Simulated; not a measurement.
# Sublimation growth of silicon carbide: vapour species, transport through an inert gas, growth rate and heat balance, step by step

A worked calculation. Computed by a small Python program that keeps every step. Command: `OMP_NUM_THREADS=1 python calculate.py 3121041 3121042 out.jsonl pvt walk`. One thread of a shared host (Intel(R) Xeon(R) Processor @ 2.30GHz), about 0.01 s of CPU time with the checks. Intermediate numbers are printed to about 6 digits and carried at full precision; extremes and crossings named in words are read from the listed rows.

One-dimensional transport from source to seed; both surfaces are in equilibrium with SiC and carbon. Silicon is in excess in the vapour, so the carbon flux sets the growth. Molar volume of SiC 12.47 cm^3/mol; masses 28.09, 68.18 and 52.11 g/mol for Si, Si2C and SiC2.

Inputs (values chosen for the exercise, of the order of those over SiC in contact with graphite):

| quantity | value | unit |
|---|---|---|
| A(Si) | 12.81 | - |
| B(Si) | 27480 | K |
| A(Si2C) | 14.96 | - |
| B(Si2C) | 34150 | K |
| A(SiC2) | 15.13 | - |
| B(SiC2) | 34060 | K |
| seed temperature T | 2510 | K |
| source less seed temperature | 55 | K |
| gap L | 5.9 | cm |
| inert gas pressure p | 12000 | Pa |
| diffusivity at 273 K and 1e5 Pa | 0.16 | cm^2/s |
| temperature exponent of D | 1.75 | - |
| sticking coefficient alpha | 0.53 | - |
| thermal conductivity of the crystal | 0.22 | W/(cm K) |
| heat released per mole of SiC | 559 | kJ/mol |
| boule length | 1.3 | cm |

Constants: k_B = 1.380649e-23 J/K; u = 1.6605390666e-27 kg; N_A = 6.02214076e+23 1/mol.

## Vapour at seed and source

log10(p_i/Pa) = A_i - B_i/T. Si/C = (p_Si + 2 p_Si2C + p_SiC2)/(p_Si2C + 2 p_SiC2); the carbon carried is p_Si2C + 2 p_SiC2.

pressures at the seed (Pa): Si 72.7433, Si2C 22.6163, SiC2 36.3311

pressures at the source (Pa): Si 124.896, Si2C 44.275, SiC2 70.998

Si/C in the vapour at the seed = 1.61954

total at the source = 240.170 Pa

ratio of carbon carried, source over seed = 1.95502

Si is the main species at the seed.

## Transport and growth rate

D = D0 (T_m/273)^n (1e5/p) at the mean temperature T_m. Flux of species i: J_i = (p_source - p_seed)/(R_d + R_i), R_d = k_B T_m L/D, R_i = 2 sqrt(2 pi m_i k_B T_m)/alpha for the two surfaces. Growth rate = (J_Si2C + 2 J_SiC2) V_m/N_A. Excess silicon = (J_Si + 2 J_Si2C + J_SiC2)/(J_Si2C + 2 J_SiC2) - 1.

D = 65.9728 cm^2/s

R_d/R_i for SiC2 = 601.593

fluxes (1/(cm^2 s)): Si 1.66255e+16, Si2C 6.89974e+15, SiC2 1.10464e+16

growth rate = 0.0216124 mm/h

excess silicon per SiC grown = 0.430416

time for the boule at this rate = 601.506 h

Diffusion through the gas limits the rate. These fluxes carry 0.43 silicon atoms per SiC beyond what growth needs; they must escape or react with the walls, and the source is left rich in carbon.

## Self-heating of the growth face

The heat of growth q = rate x heat/V_m must flow back through the boule and raises its face by q h/k. With the back of the boule held at T, the face sits at T + x where x = q(T + x, dT - x) h/k; other heat flows are left out.

heat of growth at the first rate = 0.0269120 W/cm^2

rise of the face x = 0.158700 K

rate with self-heating = 0.0215681 mm/h

loss of rate = 0.204848 %

## Pressure as the throttle

The formulas are those given above.

Against the inert gas pressure:

| p (Pa) | D (cm^2/s) | R_d/R_i for SiC2 | rate (mm/h) |
|---|---|---|---|
| 10 | 7.91673e+04 | 5.01328e-01 | 8.49460e+00 |
| 30 | 2.63891e+04 | 1.50398e+00 | 5.13415e+00 |
| 100 | 7.91673e+03 | 5.01328e+00 | 2.15387e+00 |
| 300 | 2.63891e+03 | 1.50398e+01 | 8.10276e-01 |
| 1000 | 7.91673e+02 | 5.01328e+01 | 2.54544e-01 |
| 3000 | 2.63891e+02 | 1.50398e+02 | 8.60069e-02 |
| 10000 | 7.91673e+01 | 5.01328e+02 | 2.59260e-02 |
| 30000 | 2.63891e+01 | 1.50398e+03 | 8.65388e-03 |
| 80000 | 9.89591e+00 | 4.01062e+03 | 3.24660e-03 |

The exponent d ln(rate)/d ln p is -0.46 between the first rows and -1.00 between the last; R_d equals R_i at p = 20 Pa. At 8e4 Pa the rate is 0.013 of that at 1000 Pa, which is why a high pressure can hold growth back during heat-up. Rows with p below a few times 240 Pa, the vapour pressure of the source, are outside the dilute model.

Checks made by the program: small-dT limit of the rate against the derivative of the pressures (relative difference 6e-06).
